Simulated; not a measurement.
Comparisons within one model: virtual-crystal alloy A(1-x)B(x) in sp3s* tight binding. A value that a table varies takes the place of the one given here.

sp3s* tight binding, nearest neighbours only: anion (a) at 0, cation (c) at a/4 (1,1,1), orbitals s, px, py, pz, s* on each; k in units of 2 pi/a. With phases e_j = exp(i (pi/2) k.n_j) for n = (1,1,1), (1,-1,-1), (-1,1,-1), (-1,-1,1): g0 = (e1+e2+e3+e4)/4, g1 = (e1+e2-e3-e4)/4, g2 = (e1-e2+e3-e4)/4, g3 = (e1-e2-e3+e4)/4. The diagonal holds the levels Esa, Epa, Exa (s*) and Esc, Epc, Exc. Anion-cation block: <sa|sc> = Vss g0; <sa|xc> = Vsapc g1; <xa|sc> = -Vscpa g1; <xa|xc> = Vxx g0; <xa|yc> = <ya|xc> = Vxy g3, <xa|zc> = <za|xc> = Vxy g2, <ya|zc> = <za|yc> = Vxy g1; <s*a|xc> = Vxapc g1; <xa|s*c> = -Vpaxc g1; y and z take g2 and g3 in place of g1; s-s* and s*-s* vanish.

Virtual crystal: a(x) = (1 - x) aA + x aB (Vegard); the six levels are averaged linearly; the seven couplings follow Harrison's rule, V(x) a(x)^2 = (1 - x) V_A aA^2 + x V_B aB^2. No spin-orbit coupling and no disorder. Gaps are measured from the top of the valence band at Gamma; the Delta value is the minimum on (kx,0,0) for kx from 0.5 to 1.

Values chosen for the exercise (A near a published set for AlAs, B for GaAs; such sets place X and L only to about 0.5 eV; shifted at random, so the results belong to these values and not to a real crystal): aA = 5.661 angstrom (lattice constant of A); aB = 5.653 angstrom (of B); pA = (-7.528, 0.982, -1.162, 3.578, 7.487, 6.723, -6.645, 1.875, 4.303, 5.127, 5.492, 4.514, 5.01) eV (order Esa, Epa, Esc, Epc, Exa, Exc, Vss, Vxx, Vxy, Vsapc, Vscpa, Vxapc, Vpaxc); pB = (-8.358, 1.042, -2.651, 3.66, 8.576, 6.722, -6.435, 1.958, 5.061, 4.495, 5.802, 4.857, 4.827) eV (the same for B); x = 0.23 (fraction of B).

## Gaps across the alloy

Bowing b from E(x) = (1 - x) E(0) + x E(1) - b x (1 - x), taken at x = 0.5.

Gaps (eV):

| x | a (angstrom) | Gamma | Delta | L |
|---|---|---|---|---|
| 0.000 | 5.6610 | 3.0235 | 2.2741 | 2.6783 |
| 0.125 | 5.6600 | 2.8376 | 2.2514 | 2.5597 |
| 0.250 | 5.6590 | 2.6518 | 2.2264 | 2.4392 |
| 0.375 | 5.6580 | 2.4661 | 2.1987 | 2.3173 |
| 0.500 | 5.6570 | 2.2805 | 2.1673 | 2.1944 |
| 0.625 | 5.6560 | 2.0950 | 2.1312 | 2.0707 |
| 0.750 | 5.6550 | 1.9096 | 2.0936 | 1.9464 |
| 0.875 | 5.6540 | 1.7243 | 2.0557 | 1.8216 |
| 1.000 | 5.6530 | 1.5391 | 2.0177 | 1.6964 |

bowing (eV): Gamma 0.003, Delta -0.086, L -0.028

How do the results move?

The lowest valley changes from the Delta line to L near x = 0.54 and from L to Gamma near x = 0.67 (linear estimate between rows). The bowing is +0.003 (Gamma), -0.086 (Delta) and -0.028 eV (L); a positive value means that the gap sags below the straight line. The virtual crystal leaves out the part of the bowing that comes from disorder and bond relaxation, and this model places the Delta and L valleys only roughly, so crossings, or their absence, can differ from those of the real alloy.

## Two ways to average the couplings

The gaps with the 1/a^2 rule and with a plain linear average of all thirteen parameters.

Gaps (eV):

| x | Gamma | Delta | L | Gamma, linear | Delta, linear | L, linear |
|---|---|---|---|---|---|---|
| 0.10 | 2.8747 | 2.2561 | 2.5836 | 2.8747 | 2.2560 | 2.5835 |
| 0.25 | 2.6518 | 2.2264 | 2.4392 | 2.6517 | 2.2262 | 2.4390 |
| 0.50 | 2.2805 | 2.1673 | 2.1944 | 2.2804 | 2.1670 | 2.1941 |
| 0.75 | 1.9096 | 2.0936 | 1.9464 | 1.9095 | 2.0933 | 1.9462 |
| 0.90 | 1.6872 | 2.0481 | 1.7966 | 1.6872 | 2.0480 | 1.7965 |

What can be read from the table?

At x = 0.5 the two rules differ by +0.1 (Gamma), +0.3 (Delta) and +0.2 meV (L), with lattice constants 0.14 % apart: the rule hardly matters for a nearly matched pair.

## Composition and lattice constants

Gaps of the alloy. Each row changes one parameter from the base and keeps the others.

Results:

| case | gap Gamma (eV) | gap Delta (eV) | gap L (eV) | kx of the Delta minimum |
|---|---|---|---|---|
| base | 2.6815 | 2.2306 | 2.4586 | 0.864 |
| x = 0.18 | 2.7558 | 2.2407 | 2.5069 | 0.856 |
| aA = 5.774 angstrom | 2.6829 | 2.2330 | 2.4612 | 0.862 |
| aB = 5.766 angstrom | 2.6811 | 2.2280 | 2.4565 | 0.866 |

What does this show?

The largest shifts from the base row, up to three for each result and ties (the steps differ in size, so this ranks the rows, not the parameters). gap Gamma (eV): x +0.0743, aA +0.0014, aB -0.0004. gap Delta (eV): x +0.0101, aB -0.0025, aA +0.0025. gap L (eV): x +0.0483, aA +0.0026, aB -0.0021. kx of the Delta minimum: x -0.008, aB +0.002, aA -0.002. The lattice constants enter only through the weights of the couplings.

Computed by a small Python program: `OMP_NUM_THREADS=1 python calculate.py 1480497 1480498 out.jsonl` (the numbers bound the seed that draws the inputs); one thread of a shared host (Intel(R) Xeon(R) Processor @ 2.30GHz), about 0.06 s for the whole set of steps.
